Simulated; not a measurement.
Hydrogen passivation and dissociation of interface defects with a spread of activation energies. Changing the anneal temperature T. Computed by a small Python program. Command: `OMP_NUM_THREADS=1 python calculate.py 3019017 3019018 out.jsonl passivation sweep`. One thread of a shared host (Intel(R) Xeon(R) Processor @ 2.30GHz), about 0.02 s of CPU time with the checks.

Active defects P react as P + H2 -> HP + H and HP -> P + H; released atomic hydrogen is removed. All defects start active. Activation energies are normally distributed, independently for the two reactions.

Inputs (values chosen for the exercise, close to those used for dangling bonds at Si/SiO2):
```
quantity,value,unit
defect density N_0,9e+11,cm^-2
mean passivation energy E_f,1.5,eV
spread s_f,0.035,eV
prefactor k_f0,2e-08,cm^3/s
mean dissociation energy E_d,2.63,eV
spread s_d,0.084,eV
prefactor k_d0,7.5e+12,1/s
dissolved hydrogen [H2],5.8e+17,cm^-3
anneal time t,430,s
```

Ambient: hydrogen.

Constants: k_B = 8.617333262e-05 eV/K.

Method. a = k_f0 [H2] exp(-E_f/k_B T), b = k_d0 exp(-E_d/k_B T); the active share of one kind of site is b/(a + b) + (a/(a + b)) exp(-(a + b) t). Full average: z from -5 to 5 in steps of 0.125 with normalised weights exp(-z^2/2), energy = mean + spread x z, over both energies.

One run for each value:
```
anneal temperature T (K),active share,"active share, single energy",dissociation rate b (1/s)
470,9.994e-01,9.996e-01,4.718e-16
550,8.929e-01,9.142e-01,5.967e-12
620,8.848e-02,4.083e-02,3.138e-09
700,1.483e-05,4.731e-06,8.708e-07
770,6.649e-05,2.597e-05,4.584e-05
850,2.788e-04,1.290e-04,1.912e-03
920,8.040e-04,4.171e-04,2.937e-02
1000,2.264e-03,1.303e-03,4.173e-01
1100,6.703e-03,4.281e-03,6.690e+00
1200,1.651e-02,1.148e-02,6.754e+01
```

Over the rows, active share goes from 0.999 through a minimum among these rows, 1.48e-5 at 700, to 0.0165; active share, single energy goes from 1.000 through a minimum among these rows, 4.73e-6 at 700, to 0.0115; dissociation rate b (1/s) rises from 4.72e-16 to 67.5 (exponent d ln y / d ln x 60 between the first rows and 27 between the last).

Extremes, crossings and ranges named in words are read from the listed rows.
